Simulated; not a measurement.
# Changing the temperature T

Model: gas equilibrium in the Si-H-Cl system over solid silicon: deposition, etching and selectivity. Computed by a small Python program. Command: `OMP_NUM_THREADS=1 python calculate.py 3027662 3027663 out.jsonl sicl sweep`. One thread of a shared host (Intel(R) Xeon(R) Processor @ 2.30GHz), about 0.3 s of CPU time with the checks.

Ideal gas over pure silicon; species H2, HCl, SiCl4, SiHCl3, SiH2Cl2, SiCl2; Cl2 and SiH4 are negligible. Pressures in bar.

Inputs (values chosen for the exercise, modelled on the Si-H-Cl system):
```
quantity,value,unit
pressure p,0.01,bar
source per H2 in the feed y_s,0.05,-
HCl per H2 in the feed y_h,0.0073,-
start: log10 p(HCl)/bar,-3,-
largest number of steps,60,-
```

Silicon source: SiHCl3.

dH of formation from Si, H2, Cl2 (kJ/mol): HCl -94.48, SiCl4 -663.9, SiHCl3 -498.7, SiH2Cl2 -324.7, SiCl2 -171.2

dS of formation (J/(mol K)): HCl 5.85, SiCl4 -123, SiHCl3 -100, SiH2Cl2 -93.8, SiCl2 35.9

Constants: R = 8.314462618 J/(mol K).

Method:
- Per H2: Cl = 3 y_s + y_h, H = 2 + 1 y_s + y_h, Si = y_s. Cl/H is conserved; Si/Cl is not.
- K_i = exp[-(dH_i - T dS_i)/(R T)]. Eliminating Cl2 with HCl, a species SiH_a Cl_c has p = K_i K_HCl^(-c) p(HCl)^c p(H2)^((a - c)/2) =: Q_i p(HCl)^c p(H2)^((a - c)/2).
- Two unknowns: for a trial p(HCl), p(H2) follows from the sum of pressures = p; the residual is r = log10[(sum c p)/(2 p(H2) + sum a p)] - log10(Cl/H), the sums running over all species with c chlorine and a hydrogen atoms, HCl included.
- Newton steps in log10 p(HCl) with a backward difference of 1e-6; where no p(H2) fits (a dash) the trial is lowered by 0.5 and later steps stay below it, by halving; the larger root for p(H2) is taken; stop at |r| < 1e-10.
- (Si/Cl) in equilibrium = sum of silicon species/(sum c p). Yield = 1 - (Si/Cl)eq/(Si/Cl)feed: positive for deposition, negative for etching. The feed is at the boundary when y_s/(Cl per H2) equals the equilibrium ratio.

One run for each value:
```
temperature T (K),equilibrium yield,Si/Cl in equilibrium,share of chlorine as HCl
950,0.22532,0.24624,0.08123
1030,0.27977,0.22894,0.15933
1110,0.34199,0.20916,0.27416
1190,0.38196,0.19645,0.41015
1280,0.37428,0.19889,0.52784
1360,0.34707,0.20754,0.56352
1440,0.32238,0.21539,0.56343
1520,0.30120,0.22212,0.55402
1600,0.28248,0.22807,0.54326
```

Over the rows, equilibrium yield goes from 0.225 through a maximum among these rows, 0.382 at 1190, to 0.282; Si/Cl in equilibrium goes from 0.246 through a minimum among these rows, 0.196 at 1190, to 0.228; share of chlorine as HCl goes from 0.0812 through a maximum among these rows, 0.564 at 1360, to 0.543.

Caution (rows 950, 1030, 1110): at this temperature surface kinetics limit the rate, and the equilibrium yield only bounds the size of the real one.

Extremes, crossings and ranges named in words are read from the listed rows.
